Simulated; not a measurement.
Silicon, its oxide and volatile SiO: active and passive oxidation, oxide removal in vacuum and hydrogen. Changing the temperature T. Computed by a small Python program. Command: `OMP_NUM_THREADS=1 python calculate.py 3013482 3013483 out.jsonl sioeq sweep`. One thread of a shared host (Intel(R) Xeon(R) Processor @ 2.30GHz), about 0.01 s of CPU time with the checks.

Ideal gases, pure solids, standard pressure 1e5 Pa; N_Si = 49.9 atoms/nm^3, N_ox = 22.1 SiO2/nm^3, masses SiO 44.085 u and O2 31.998 u.

Inputs (values chosen for the exercise, modelled on the Si-O-H system):
```
quantity                                             value       unit
dH of Si + SiO2 -> 2 SiO(g)                          684.8     kJ/mol
dS of Si + SiO2 -> 2 SiO(g)                            328  J/(mol K)
total pressure p                                      5000         Pa
oxidant fraction y                                      75        ppm
gas diffusivity of the oxidant at 273 K and 1e5 Pa    0.71     cm^2/s
diffusivity ratio D(SiO)/D(oxidant)                   0.55          -
boundary layer delta                                  0.25         cm
oxide thickness d                                      1.9         nm
evaporation coefficient alpha of SiO                0.0029          -
```

Ambient: H2O in hydrogen.

Constants: R = 8.314462618 J/(mol K); u = 1.6605390666e-27 kg; k_B = 1.380649e-23 J/K.

Method:
- At the Si/SiO2 contact p_eq(SiO) = 1e5 Pa x exp[-(dH - T dS)/(2 R T)]. Free evaporation: flux = alpha p_eq/sqrt(2 pi M k_B T); two SiO remove one SiO2, so the oxide thins at flux/(2 N_ox).
- Wagner's model: across one boundary layer the oxidant flows in and SiO out, Si + H2O -> SiO + H2, so p_SiO(surface) = p_ox/ratio of diffusivities. Oxide forms when this reaches p_eq: p_c = [D(SiO)/D(ox)] p_eq. D = D0 (T/273)^1.75 (1e5/p); etch rate when active = D p_ox/(delta k_B T N_Si). The oxidant pressure at the surface is taken as zero.
- p_ox = y p.
- The net loss of SiO is the evaporation flux alpha p_eq/sqrt(2 pi M k_B T) in series with diffusion, D(SiO) p_eq/(delta k_B T) with D(SiO) = ratio x D0 (T/273)^1.75 (1e5/p), less the oxidant supply, p_ox/p_c times that diffusion flux; time = 2 N_ox d/flux; none if the net flux is not positive (shown as 0).

One run for each value; columns: (1) temperature T (K); (2) critical pressure p_c (Pa); (3) time to remove the oxide in vacuum (s); (4) etch rate at min(p_ox, p_c) (nm/min); (5) p_ox/p_c; (6) bake time (s):
```
(1)         (2)        (3)        (4)        (5)     (6)
1000  2.642e-05  4.805e+04  1.267e-02  1.420e+04  0.0000
1060  2.718e-04  4.808e+03  1.362e-01  1.380e+03  0.0000
1120  2.178e-03  6.166e+02  1.138e+00  1.722e+02  0.0000
1180  1.413e-02  9.759e+01  7.674e+00  2.654e+01  0.0000
1240  7.646e-02  1.848e+01  4.311e+01  4.904e+00  0.0000
1310  4.510e-01  3.221e+00  2.203e+02  8.315e-01  0.0000
1370  1.787e+00  8.314e-01  2.278e+02  2.099e-01  0.0000
1430  6.307e+00  2.406e-01  2.353e+02  5.946e-02  0.7007
1490  2.011e+01  7.703e-02  2.426e+02  1.865e-02  0.1065
1550  5.863e+01  2.695e-02  2.499e+02  6.396e-03  0.0319
```

What does the table show, and why?

Over the rows, critical pressure p_c (Pa) rises from 2.64e-5 to 58.6 (exponent d ln y / d ln x 40 between the first rows and 27 between the last); time to remove the oxide in vacuum (s) falls from 48000 to 0.0270 (exponent d ln y / d ln x -40 between the first rows and -27 between the last). p_c follows p_eq(SiO) with half the reaction enthalpy. A bake time of 0 marks rows where oxide already present stays; the etch rate rises with p_c while p_ox/p_c > 1 and is set by the supply below that.

Caution (all rows): real oxides go by voids that nucleate and spread, which takes longer than uniform thinning. Caution (rows 1310): near the boundary oxide covers the surface in patches, and roughening and pitting are worst.
